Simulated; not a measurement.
Inside a calculation. Model: Schottky barrier with interface states (Cowley-Sze model), image lowering and contact resistance. Computed by a small Python program that keeps every step. Command: `OMP_NUM_THREADS=1 python calculate.py 3004874 3004875 out.jsonl pinning walk`. One thread of a shared host (Intel(R) Xeon(R) Processor @ 2.30GHz), about 0.01 s of CPU time with the checks. Intermediate numbers are printed to about 5 digits and carried at full precision; extremes and crossings named in words are read from the listed rows.

An n-type semiconductor under a metal. The barrier lies between the Schottky-Mott limit phi_M - chi and the Bardeen limit E_g - E_n, E_n being the neutrality level of the interface states; the space-charge term of the full Cowley-Sze expression is left out.

Inputs (values chosen for the exercise, with gap, mass and screening modelled on beta-Ga2O3): gap E_g = 4.79 eV; electron affinity chi = 3.72 eV; metal work function phi_M = 4.05 eV; neutrality level E_n above the valence band = 2.76 eV; interface-state density D = 1.1e+13 cm^-2 eV^-1; dipole layer thickness delta = 0.58 nm; dipole layer constant eps_i = 4; dielectric constant eps_s = 9.94; electron mass m_e = 0.269 m_0; valleys M_c = 1; donor density N = 3.6e+16 cm^-3; temperature T = 425 K; reverse bias V_r = 4.1 V.

Pinning factor from: interface states.

Constants: e = 1.602176634e-19 C; eps_0 = 8.8541878128e-12 F/m; k_B = 8.617333262e-05 eV/K; m_0 = 9.1093837015e-31 kg; k_B = 1.380649e-23 J/K; h = 6.62607015e-34 J s; hbar = 1.054571817e-34 J s.

## Pinning factor and barrier

S = 1/(1 + e^2 D delta/(eps_i eps_0)); for D per eV, e^2 D is the number e x D in SI units, with 1 cm^-2 = 1e4 m^-2. phi_B = S (phi_M - chi) + (1 - S)(E_g - E_n); the hole barrier is E_g - phi_B.

pinning factor S = 0.77603

Schottky-Mott barrier = 0.33 eV

Bardeen barrier = 2.03 eV

barrier phi_B = 0.71076 eV

hole barrier = 4.0792 eV

The contact is weakly pinned: the barrier follows the metal.

## Depletion layer and image lowering under reverse bias

N_c = 2 M_c (2 pi m_e k_B T/h^2)^(3/2); xi = E_c - E_F solves N = N_c F_1/2(-xi/k_B T) (bisection; full ionisation). F_1/2(eta) = (2/sqrt(pi)) int_0^infinity sqrt(x)/(1 + exp(x - eta)) dx, by the trapezoid rule in t = sqrt(x) with step 0.02 up to t = 12 (for eta < -12 by exp(eta) - exp(2 eta)/2^(3/2)). V_bi = phi_B - xi; W = sqrt(2 eps_s eps_0 (V_bi + V_r - k_B T/e)/(e N)); field at the metal E_m = e N W/(eps_s eps_0); image lowering sqrt(e E_m/(4 pi eps_s eps_0)).

N_c = 5.9034e+18 cm^-3

xi = 0.18669 eV

built-in voltage V_bi = 0.52406 V

depletion width W = 374.16 nm

field E_m = 2.4521e+05 V/cm

image lowering = 0.059601 eV

## Thermionic current

A* = 4 pi e m_e M_c k_B^2/h^3 (a simple valley count); J_s = A* T^2 exp(-phi/k_B T). J_0 uses phi_B; the reverse current uses phi_B less the image lowering, times 1 - exp(-V_r/k_B T).

Richardson constant A* = 32.327 A cm^-2 K^-2

J_0 = 0.021776 A/cm^2

thermionic reverse current = 0.11085 A/cm^2

Image lowering raises the reverse current by a factor 5.09.

## Tunnelling scale and contact resistivity

E_00 = (e hbar/2) sqrt(N/(m_e eps_s eps_0)), E_0 = E_00 coth(E_00/k_B T); scaling form of the contact resistivity rho_c = (k_B/(e A* T)) exp(phi_B/E_0), which is the thermionic result when E_00 << k_B T and keeps only the leading exponential of tunnelling when E_00 >> k_B T; image lowering is left out of it.

E_00 = 0.0021543 eV

E_00/k_B T = 0.058823

E_0 = 0.036666 eV

contact resistivity rho_c = 1.6447 ohm cm^2

With the usual bounds 0.5 and 5 on E_00/k_B T the regime is thermionic emission.

## Choosing the metal

The formulas are those given above.

Against work function:
```
phi_M (eV)  Schottky-Mott (eV)  phi_B (eV)  J_0 (A/cm^2)  rho_c (ohm cm^2)
3.72                      0.00      0.4547    2.3700e+01        1.5234e-03
3.95                      0.23      0.6332    1.8122e-01        1.9811e-01
4.18                      0.46      0.8116    1.3857e-03        2.5764e+01
4.41                      0.69      0.9901    1.0596e-05        3.3505e+03
4.63                      0.91      1.1609    1.0014e-07        3.5261e+05
4.86                      1.14      1.3393    7.6573e-10        4.5856e+07
5.09                      1.37      1.5178    5.8551e-12        5.9634e+09
5.32                      1.60      1.6963    4.4771e-14        7.7553e+11
```

A span of 1.60 eV in work function moves the barrier by 1.242 eV (slope S = 0.776) and rho_c by 14.7 decades. The barrier equals its Schottky-Mott value only at phi_M = chi + E_g - E_n = 5.75 eV, where the interface states are neutral.

## Doping the contact

Regimes: thermionic below E_00/k_B T = 0.5, field emission above 5.

Against doping:
```
N (cm^-3)  1e10/sqrt(N)  E_00/k_B T  rho_c (ohm cm^2)                     regime
1.00e+16     1.0000e+02  3.1002e-02        1.6714e+00        thermionic emission
1.00e+17     3.1623e+01  9.8038e-02        1.5808e+00        thermionic emission
1.00e+18     1.0000e+01  3.1002e-01        9.2417e-01        thermionic emission
3.00e+18     5.7735e+00  5.3698e-01        3.1577e-01  thermionic-field emission
1.00e+19     3.1623e+00  9.8038e-01        1.8748e-02  thermionic-field emission
3.00e+19     1.8257e+00  1.6981e+00        2.7486e-04  thermionic-field emission
1.00e+20     1.0000e+00  3.1002e+00        3.1991e-06  thermionic-field emission
3.00e+20     5.7735e-01  5.3698e+00        2.3278e-07             field emission
1.00e+21     3.1623e-01  9.8038e+00        4.5407e-08             field emission
```

Over the thermionic rows rho_c changes by a factor 1.8 only, and then it falls fast, by 7.6 decades in all; in field emission ln rho_c is linear in 1/sqrt(N). It passes below 1e-7 ohm cm^2 at N = 1e21 cm^-3 of those listed.

Checks made by the program: charge in the layer against the field (relative difference below 1e-10).
